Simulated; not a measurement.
# Changing the time t

Model: interstitial-substitutional diffusion of a fast metal impurity in a wafer (kick-out and dissociative mechanisms). Computed by a small Python program. Command: `OMP_NUM_THREADS=1 python calculate.py 3015042 3015043 out.jsonl kickout sweep`. One thread of a shared host (Intel(R) Xeon(R) Processor @ 2.30GHz), about 0.9 s of CPU time with the checks.

The metal moves as an interstitial A_i and dissolves on lattice sites either by kicking out a self-interstitial (A_i = A_s + I) or by filling a vacancy (A_i + V = A_s). With A_i at its solubility, local equilibrium and c = C_s/C_s*, self-interstitials and vacancies obey C_I/C_I* = 1/c and C_V/C_V* = c.

Inputs (values chosen for the exercise, loosely like those of gold in silicon):
```
quantity                            value      unit
prefactor of D_i C_i*             1.4e+21  1/(cm s)
energy of D_i C_i*                   3.02        eV
prefactor of D_I C_I*             1.8e+26  1/(cm s)
energy of D_I C_I*                   4.91        eV
prefactor of D_V C_V*             5.8e+22  1/(cm s)
energy of D_V C_V*                   4.15        eV
prefactor of the solubility C_s*  5.7e+22    1/cm^3
energy of C_s*                       1.78        eV
temperature T                         950         C
wafer thickness d                     525        um
```

Constants: k_B = 8.617333262e-05 eV/K.

Method:
- Each transport product and the solubility is prefactor x exp(-energy/(k_B T)). D_A = D_i C_i*/C_s*, D_K = D_I C_I*/C_s*, D_F = D_V C_V*/C_s*.
- Temperatures in kelvin are T(C) + 273.15.
- Pure kick-out: the centre rises as c_m = (2/d) sqrt(pi D_K t) while c_m is small. Pure dissociative or sink-rich cases give erfc profiles with depth 2 sqrt(D_F t) or 2 sqrt(D_A t). The short time that the interstitial metal needs to fill the wafer is neglected.
- In defect-free silicon dc/dt = d/dx [(D_K/c^2 + D_F) dc/dx], c = 1 at both faces.
- Numerical solution on half the wafer: 70 cells graded towards the face (edges at (d/2)(j/70)^2.5), flux = -gradient of the potential u = -D_K/c + D_F c, start c = 1e-4, stiff integration with tolerance 1e-6; results hold three digits (further zeros are padding). Metal per area = 2 C_s* x integral of c over the half wafer.

One run for each value:
```
time t (s)  centre value c, numerical  centre value c_m, closed form  metal dissolved per area (1/cm^2)
8                             0.00382                        0.00382                           1.45e+12
25                            0.00676                        0.00676                           2.43e+12
77                            0.01190                        0.01186                           4.04e+12
240                           0.02090                        0.02094                           6.70e+12
750                           0.03700                        0.03701                           1.10e+13
2300                          0.06470                        0.06482                           1.78e+13
7200                          0.11400                        0.11468                           2.86e+13
```

Over the rows, centre value c, numerical rises from 0.00382 to 0.114 (exponent d ln y / d ln x about 0.50 throughout); centre value c_m, closed form rises from 0.00382 to 0.115 (exponent d ln y / d ln x about 0.50 throughout); metal dissolved per area (1/cm^2) rises from 1.45e12 to 2.86e13 (exponent d ln y / d ln x 0.45 between the first rows and 0.42 between the last). The exponent of centre value c, numerical stays at 0.50: the kick-out law. At the low end the exponent of metal dissolved per area is 0.45, close to 0.50: diffusive uptake.

Caution (rows 8.00, 25.0, 77.0, 240, 750): D_K/(D_A c) at the centre exceeds 0.05: the metal interstitials fall below their solubility there, and the model gives c too high by about D_K/D_A.
